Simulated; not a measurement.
# From mobility mu back to roughness height Delta

Model: low-temperature mobility of a two-dimensional electron gas with static screening. Computed by a small Python program. Command: `OMP_NUM_THREADS=1 python calculate.py 3004509 3004510 out.jsonl twodeg inv`. One thread of a shared host (Intel(R) Xeon(R) Processor @ 2.30GHz), about 0.08 s of CPU time with the checks.

One subband is filled, the gas is degenerate and scatters at the Fermi circle; one permittivity serves on both sides of the interface. All formulas are in SI units, masses times m_0. Piezoelectric and polar phonons are left out, and n_s is taken as set by a gate, independent of N_i.

Inputs (values chosen for the exercise, modelled on a GaAs heterojunction):
```
quantity                                        value    unit
in-plane mass m                                0.0675     m_0
mass across the layer m_z                       0.066     m_0
permittivity eps                                 13.1       -
valley degeneracy g_v                               1       -
sheet density n_s                             3.7e+12  1/cm^2
depletion charge N_d                          4.8e+10  1/cm^2
correlation length Lambda                         3.9      nm
remote charge density N_i                     1.5e+12  1/cm^2
distance d of the charges from the interface      6.2      nm
density rho                                      5320  kg/m^3
sound velocity v_l                               5360     m/s
deformation potential D_A                          10      eV
temperature T                                      77       K
```

Wave function: Fang-Howard. Roughness spectrum: exponential.

Constants: m_0 = 9.1093837015e-31 kg; e = 1.602176634e-19 C; eps_0 = 8.8541878128e-12 F/m; hbar = 1.054571817e-34 J s; k_B = 1.380649e-23 J/K.

Method:
- k_F = sqrt(2 pi n_s/g_v); E_F = hbar^2 k_F^2/(2 m); q_TF = g_v m e^2/(2 pi eps eps_0 hbar^2); Fang-Howard parameter b = [12 m_z e^2 (N_d + 11 n_s/32)/(eps eps_0 hbar^2)]^(1/3), mean depth 3/b; effective field F = e (N_d + n_s/2)/(eps eps_0).
- Form factors with u = q/b: screening G(q) = [1 + 9u/8 + 3u^2/8]/(1 + u)^3, remote charge P(q) = exp(-q d)/(1 + u)^3. Dielectric function eps(q) = 1 + q_TF G(q)/q, with q = 2 k_F sin(theta/2).
- Roughness: <|U|^2> = (e F)^2 S(q), S = pi Delta^2 Lambda^2/(1 + q^2 Lambda^2/2)^(3/2).
- 1/tau_t = (m/(pi hbar^3)) int_0^pi (1 - cos theta) <|U|^2>/eps(q)^2 dtheta; the quantum rate 1/tau_q drops the factor (1 - cos theta); 200 Gauss-Legendre points in s with theta = pi s^2, s from 0 to 1; mu = e tau_t/m.
- Remote charges: <|U|^2> = N_i [e^2 P(q)/(2 eps eps_0 q)]^2.
- Unscreened deformation potential in equipartition: 1/tau = m D_A^2 k_B T I/(rho v_l^2 hbar^3), I = int |psi|^4 dz = 3 b/16 for the Fang-Howard function (used for both wave-function options); mu = e tau/m. Bloch-Grueneisen temperature T_BG = 2 hbar v_l k_F/k_B.
- At the Fermi circle the rates add, so 1/mu is the sum; sheet resistance 1/(n_s e mu); mean free path hbar k_F mu/e; the quantum time adds the rates 1/tau_q, with the isotropic acoustic rate e/(m mu).

Question. A run gave the result below. Find the roughness height Delta, known to lie between 0.32 and 0.62 nm.

mobility mu = 47122.85 cm^2/(V s)

Answer.

Each step takes the trial c = (a f_b - b f_a)/(f_b - f_a), f being the result less the target and a, b, c the logarithms of the listed values; c replaces end b, the old b replaces a if the sign of f changed, and otherwise f_a is halved.

Scan of the range:
```
roughness height Delta (nm)  mobility mu (cm^2/(V s))
0.320                                         57376.5
0.357                                         49089.9
0.399                                         41493.6
0.445                                         34891.8
0.497                                         29058.6
0.555                                         24050.2
0.620                                         19782.4
```

False position (Illinois rule, in the logarithm of the input) inside the bracket:
```
step     end a     end b     trial  mobility mu (cm^2/(V s))
1     0.357000  0.399000  0.367432                   47040.3
2     0.357000  0.367432  0.366613                   47197.0
3     0.367432  0.366613  0.367000                   47122.8
4     0.366613  0.367000  0.367000                   47122.8
```

Mobility mu falls at every point of a 13-point scan of the range (every second point is shown), so one value fits; it is bracketed by 0.357 and 0.399. Answer: roughness height Delta = 0.3670 nm.

Caution: E_F exceeds 100 meV in a band of small mass, where non-parabolicity and upper valleys, left out here, matter. Caution: E_F exceeds 1.1 (hbar^2 e^2 F^2/2 m_z)^(1/3), of the order of the first subband spacing (1.75 times that in a triangular well, less with self-consistent band bending), so a second subband may fill.
